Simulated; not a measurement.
Scattering rates of a carrier in a spherical band by Fermi's golden rule: one step, computed by a small program. Command: `OMP_NUM_THREADS=1 python calculate.py 3000162 3000163 out.jsonl scatter walk`. One thread of a shared host (Intel(R) Xeon(R) Processor @ 2.30GHz), about 0.01 s of CPU time with the checks.

For isotropic or elastic processes the rate listed is the momentum relaxation rate; for polar optical scattering the out-scattering rate W and the momentum rate W (1 - (k'/k) <cos>) differ. Transfer to upper valleys is left out, so total rates above their minima (about 0.3 eV in GaAs) are too low.

Question. The band at energy E. Kane band: hbar^2 k^2/(2 m) = E (1 + alpha E), speed v = hbar k/(m (1 + 2 alpha E)), states per spin, volume and energy g(E) = m k (1 + 2 alpha E)/(2 pi^2 hbar^2); overlap factors are set to 1. Masses are multiplied by m_0 and all formulas are in SI units.

Inputs (values chosen for the exercise, for a model polar semiconductor): effective mass m = 0.04 m_0; non-parabolicity alpha = 1.1 1/eV; carrier energy E = 41 meV.

Crystal: polar. Band: Kane. Impurity formula: Conwell-Weisskopf. Further scattering: neutral impurities.

Constants: m_0 = 9.1093837015e-31 kg; e = 1.602176634e-19 C; hbar = 1.054571817e-34 J s.

Give: wave number k; speed v; g(E).

Answer.

wave number k = 0.2121 1/nm

speed v = 5.631e+05 m/s

g(E) = 6.149e+18 1/(eV cm^3)

Non-parabolicity raises g(E) by a factor 1.115 and changes the speed by a factor 0.938 against a parabolic band at the same E.
